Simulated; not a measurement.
From one set of inputs to another, one input at a time: scattering of inversion-layer electrons by surface optical phonons of the gate insulator (remote phonon scattering). Computed by a small Python program. Command: `OMP_NUM_THREADS=1 python calculate.py 3112498 3112499 out.jsonl sophonon ladder`. One thread of a shared host (Intel(R) Xeon(R) Processor @ 2.30GHz), about 0.03 s of CPU time with the checks.

One subband with the Fang-Howard envelope; insulator and channel are half-spaces, the gate is far away, and an interlayer only moves the polar surface away by t (its own modes and its permittivity contrast are left out).

The inputs printed are set A. Set A is modelled on SiO2 on In0.53Ga0.47As; the values taken over come from a set modelled on SiO2 on germanium. Inputs not listed in the table keep their values of set A, so the rows need not describe a real material.

Inputs (values chosen for the exercise, modelled on SiO2 on In0.53Ga0.47As):

| quantity | value | unit |
|---|---|---|
| static constant of the insulator eps_0s | 3.86 | - |
| intermediate constant eps_i | 3.1 | - |
| optical constant eps_inf | 2.49 | - |
| hbar omega_TO1 | 56.9 | meV |
| hbar omega_TO2 | 140 | meV |
| constant of the channel eps_s | 13.9 | - |
| in-plane mass m | 0.0439 | m_0 |
| valleys g_v | 1 | - |
| sheet density n | 1.3e+12 | 1/cm^2 |
| mean distance of the electrons z0 = 3/b | 4.8 | nm |
| interlayer thickness t | 0 | nm |
| temperature T | 200 | K |
| electron energy E | 99 | meV |
| mobility from other processes | 4440 | cm^2/(V s) |

Screening by the channel electrons: none.

Constants: k_B = 8.617333262e-05 eV/K; hbar^2/(2 m_0) = 3.80998212 eV angstrom^2; e^2/(4 pi eps_0) = 14.39964548 eV angstrom; hbar = 6.582119569e-16 eV s; e = 1.602176634e-19 C; m_0 = 9.1093837015e-31 kg.

Method:
- eps(w) = eps_inf + (eps_0s - eps_i) w1^2/(w1^2 - w^2) + (eps_i - eps_inf) w2^2/(w2^2 - w^2). Surface modes solve eps(w) + eps_s = 0, a quadratic in w^2; the strength of a mode is g = 2/(w d eps/dw).
- Occupation N = 1/(exp(hbar w/(k_B T)) - 1).
- Density of states D = g_v m/(pi hbar^2); eta = E_F/(k_B T) = ln(exp(n/(D k_B T)) - 1); screening wave number q_s = e^2 D/(2 eps_0 eps_avg) x 1/(1 + exp(-eta)), eps_avg = (eps_s + eps_inf)/2; b = 3/z0.
- For a mode of strength g, without the occupation factor, Area x |M(q)|^2 = e^2 hbar w g/(2 eps_0 q) x (b/(b + q))^6 exp(-2 q t).
- Approximate momentum relaxation rate, taking tau v alike in the initial and final states: 1/tau = (m/(2 pi hbar^3)) sum over modes and over absorption (N, E' = E + hbar w) and emission (N + 1, E' = E - hbar w > 0) of [(1 - f(E'))/(1 - f(E))] int_0^(2 pi) Area |M(q)|^2 (1 - cos theta) d theta, q^2 = k^2 + k'^2 - 2 k k' cos theta, f the Fermi function; 48 midpoints in theta from 0 to pi.
- mu = (e/m) int tau E f (1 - f) dE/(k_B T int f dE), by 300 midpoints from 0 to (max(eta, 0) + 14) k_B T; Matthiessen sum with the other processes.

Each row keeps all changes above it:

| input moved | from | to | remote-phonon mobility (cm^2/(V s)) | total mobility (cm^2/(V s)) | tau at E (fs) |
|---|---|---|---|---|---|
| set A | - | - | 1.6501e+06 | 4428.1 | 38149 |
| sheet density n (1/cm^2) | 1.3e+12 | 6.1e+12 | 1.3947e+07 | 4438.6 | 7975 |
| mean distance of the electrons z0 = 3/b (nm) | 4.8 | 1.3 | 1.1770e+06 | 4423.3 | 758 |
| hbar omega_TO1 (meV) and hbar omega_TO2 (meV) | 56.9, 140 | 56.3, 139 | 1.1494e+06 | 4422.9 | 761 |
| static constant of the insulator eps_0s and intermediate constant eps_i and optical constant eps_inf | 3.86, 3.1, 2.49 | 3.82, 3.07, 2.46 | 1.1592e+06 | 4423.1 | 762 |
| temperature T (K) | 200 | 300 | 3.8425e+05 | 4389.3 | 708 |

Which inputs carry the difference?

Remote-phonon mobility goes from 1.65e6 to 384000, a factor 0.233 in all. The largest single move comes from mean distance of the electrons z0 = 3/b (a factor 0.0844), and sheet density n works against it (a factor 8.45). Total mobility goes from 4430 to 4390, a factor 0.9912 in all. The largest single move comes from temperature T (a factor 0.9924), and sheet density n works against it (a factor 1.0024). tau at E goes from 38100 to 708, a factor 0.0186 in all. The largest single move comes from mean distance of the electrons z0 = 3/b (a factor 0.0950). The single moves hold for this order of the switches; the total does not depend on the order.

Caution (all rows): a relaxation time is only an approximation for inelastic scattering, and static or no screening brackets the true dynamic screening only roughly. Caution (rows sheet density n, mean distance of the electrons z0 = 3/b, hbar omega_TO1, static constant of the insulator eps_0s, temperature T): E_F is high enough for upper subbands or non-parabolicity, left out here, to matter.

Extremes, crossings and ranges named in words are read from the listed rows.
